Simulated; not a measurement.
Silicon, its oxide and volatile SiO: active and passive oxidation, oxide removal in vacuum and hydrogen. From time to remove the oxide in vacuum back to evaporation coefficient alpha of SiO. Computed by a small Python program. Command: `OMP_NUM_THREADS=1 python calculate.py 3006653 3006654 out.jsonl sioeq inv`. One thread of a shared host (Intel(R) Xeon(R) Processor @ 2.30GHz), about 0.01 s of CPU time with the checks.

Ideal gases, pure solids, standard pressure 1e5 Pa; N_Si = 49.9 atoms/nm^3, N_ox = 22.1 SiO2/nm^3, masses SiO 44.085 u and O2 31.998 u.

Inputs (values chosen for the exercise, modelled on the Si-O-H system):
```
quantity,value,unit
dH of Si + SiO2 -> 2 SiO(g),680.1,kJ/mol
dS of Si + SiO2 -> 2 SiO(g),334,J/(mol K)
temperature T,1330,K
oxide thickness d,1.6,nm
```

Constants: R = 8.314462618 J/(mol K); u = 1.6605390666e-27 kg; k_B = 1.380649e-23 J/K.

Method. At the Si/SiO2 contact p_eq(SiO) = 1e5 Pa x exp[-(dH - T dS)/(2 R T)]. Free evaporation: flux = alpha p_eq/sqrt(2 pi M k_B T); two SiO remove one SiO2, so the oxide thins at flux/(2 N_ox).

Question. A run gave the result below. Find the evaporation coefficient alpha of SiO, known to lie between 0.0031 and 0.012.

time to remove the oxide in vacuum = 0.4542697 s

Answer.

Each step takes the trial c = (a f_b - b f_a)/(f_b - f_a), f being the result less the target and a, b, c the logarithms of the listed values; c replaces end b, the old b replaces a if the sign of f changed, and otherwise f_a is halved.

Scan of the range:
```
evaporation coefficient alpha of SiO,time to remove the oxide in vacuum (s)
0.00310,0.898282
0.00388,0.717699
0.00487,0.571801
0.00610,0.456504
0.00764,0.364486
0.00958,0.290676
0.01200,0.232056
```

False position (Illinois rule, in the logarithm of the input) inside the bracket:
```
step,end a,end b,trial,time to remove the oxide in vacuum (s)
1,0.00610000,0.00764000,0.00613343,0.454016
2,0.00610000,0.00613343,0.00612722,0.454476
3,0.00613343,0.00612722,0.00613000,0.454270
4,0.00612722,0.00613000,0.00613000,0.454270
```

Time to remove the oxide in vacuum falls at every point of a 13-point scan of the range (every second point is shown), so one value fits; it is bracketed by 0.00610 and 0.00764. The scan shows a pure power law with exponent -1.000, so scaling from any one row also gives the answer directly. Answer: evaporation coefficient alpha of SiO = 0.006130.

Caution: real oxides go by voids that nucleate and spread, which takes longer than uniform thinning.
